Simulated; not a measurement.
Comparisons within one model: virtual-crystal alloy A(1-x)B(x) in sp3s* tight binding. A value that a table varies takes the place of the one given here.

sp3s* tight binding, nearest neighbours only: anion (a) at 0, cation (c) at a/4 (1,1,1), orbitals s, px, py, pz, s* on each; k in units of 2 pi/a. With phases e_j = exp(i (pi/2) k.n_j) for n = (1,1,1), (1,-1,-1), (-1,1,-1), (-1,-1,1): g0 = (e1+e2+e3+e4)/4, g1 = (e1+e2-e3-e4)/4, g2 = (e1-e2+e3-e4)/4, g3 = (e1-e2-e3+e4)/4. The diagonal holds the levels Esa, Epa, Exa (s*) and Esc, Epc, Exc. Anion-cation block: <sa|sc> = Vss g0; <sa|xc> = Vsapc g1; <xa|sc> = -Vscpa g1; <xa|xc> = Vxx g0; <xa|yc> = <ya|xc> = Vxy g3, <xa|zc> = <za|xc> = Vxy g2, <ya|zc> = <za|yc> = Vxy g1; <s*a|xc> = Vxapc g1; <xa|s*c> = -Vpaxc g1; y and z take g2 and g3 in place of g1; s-s* and s*-s* vanish.

Virtual crystal: a(x) = (1 - x) aA + x aB (Vegard); the six levels are averaged linearly; the seven couplings follow Harrison's rule, V(x) a(x)^2 = (1 - x) V_A aA^2 + x V_B aB^2. No spin-orbit coupling and no disorder. Gaps are measured from the top of the valence band at Gamma; the Delta value is the minimum on (kx,0,0) for kx from 0.5 to 1.

Parameters, chosen for this exercise (A near a published set for InP, B for GaP; such sets place X and L only to about 0.5 eV; shifted at random, so the results belong to these values and not to a real crystal): aA = 5.865 angstrom (lattice constant of A); aB = 5.446 angstrom (of B); pA = (-8.502, 0.875, -1.485, 4.038, 8.253, 7.092, -5.37, 1.878, 4.244, 2.223, 5.568, 3.46, 4.477) eV (order Esa, Epa, Esc, Epc, Exa, Exc, Vss, Vxx, Vxy, Vsapc, Vscpa, Vxapc, Vpaxc); pB = (-8.083, 1.121, -2.203, 4.12, 8.501, 7.186, -7.481, 2.149, 5.154, 4.293, 6.307, 4.659, 5.089) eV (the same for B); x = 0.76 (fraction of B).

## Gaps across the alloy

Bowing b from E(x) = (1 - x) E(0) + x E(1) - b x (1 - x), taken at x = 0.5.

Gaps (eV):
```
x      a (angstrom)   Gamma   Delta       L
0.000        5.8650  1.4198  2.4317  1.8778
0.125        5.8126  1.5580  2.4006  1.9096
0.250        5.7603  1.7089  2.3749  1.9503
0.375        5.7079  1.8728  2.3550  2.0003
0.500        5.6555  2.0498  2.3412  2.0599
0.625        5.6031  2.2403  2.3340  2.1294
0.750        5.5507  2.4445  2.3336  2.2089
0.875        5.4984  2.6626  2.3403  2.2985
1.000        5.4460  2.8949  2.3543  2.3983
```

bowing (eV): Gamma 0.430, Delta 0.207, L 0.312

How do the results move?

The lowest valley changes from Gamma to L near x = 0.51 and from L to the Delta line near x = 0.94 (linear estimate between rows). The bowing is +0.430 (Gamma), +0.207 (Delta) and +0.312 eV (L); a positive value means that the gap sags below the straight line. The virtual crystal leaves out the part of the bowing that comes from disorder and bond relaxation, and this model places the Delta and L valleys only roughly, so crossings, or their absence, can differ from those of the real alloy.

## Two ways to average the couplings

The gaps with the 1/a^2 rule and with a plain linear average of all thirteen parameters.

Gaps (eV):
```
x      Gamma   Delta       L  Gamma, linear  Delta, linear  L, linear
0.10  1.5293  2.4064  1.9025         1.5516         2.4046     1.9108
0.25  1.7089  2.3749  1.9503         1.7570         2.3727     1.9694
0.50  2.0498  2.3412  2.0599         2.1175         2.3416     2.0891
0.75  2.4445  2.3336  2.2089         2.4978         2.3363     2.2334
0.90  2.7079  2.3425  2.3176         2.7342         2.3445     2.3301
```

How do the results move?

At x = 0.5 the two rules differ by -67.7 (Gamma), -0.4 (Delta) and -29.2 meV (L), with lattice constants 7.14 % apart: in terms of bowing, b = 4 times the sag at x = 0.5, the rule adds +0.271, +0.001 and +0.117 eV. The ends x = 0 and 1 are the same under both rules.

## Composition and lattice constants

Gaps of the alloy. Each row changes one parameter from the base and keeps the others.

Results:
```
case                 gap Gamma (eV)  gap Delta (eV)  gap L (eV)  kx of the Delta minimum
base                         2.4614          2.3339      2.2157                    1.000
x = 0.71                     2.3776          2.3330      2.1823                    1.000
aA = 5.982 angstrom          2.4497          2.3330      2.2102                    1.000
aB = 5.337 angstrom          2.4495          2.3330      2.2101                    1.000
```

What does this show?

The largest shifts from the base row, up to three for each result and ties (the steps differ in size, so this ranks the rows, not the parameters). gap Gamma (eV): x -0.0838, aB -0.0119, aA -0.0117. gap Delta (eV): aB -0.0009, x -0.0009, aA -0.0009. gap L (eV): x -0.0333, aB -0.0056, aA -0.0055. kx of the Delta minimum: unchanged at the printed digits by x, aA and aB. The lattice constants enter only through the weights of the couplings. L and Delta lie within 0.15 eV, closer than these parameter sets can order them.

Run: a small program, `OMP_NUM_THREADS=1 python calculate.py 1482791 1482792 out.jsonl`; Intel(R) Xeon(R) Processor @ 2.30GHz, one thread, shared host; about 0.1 s of CPU time with all checks.
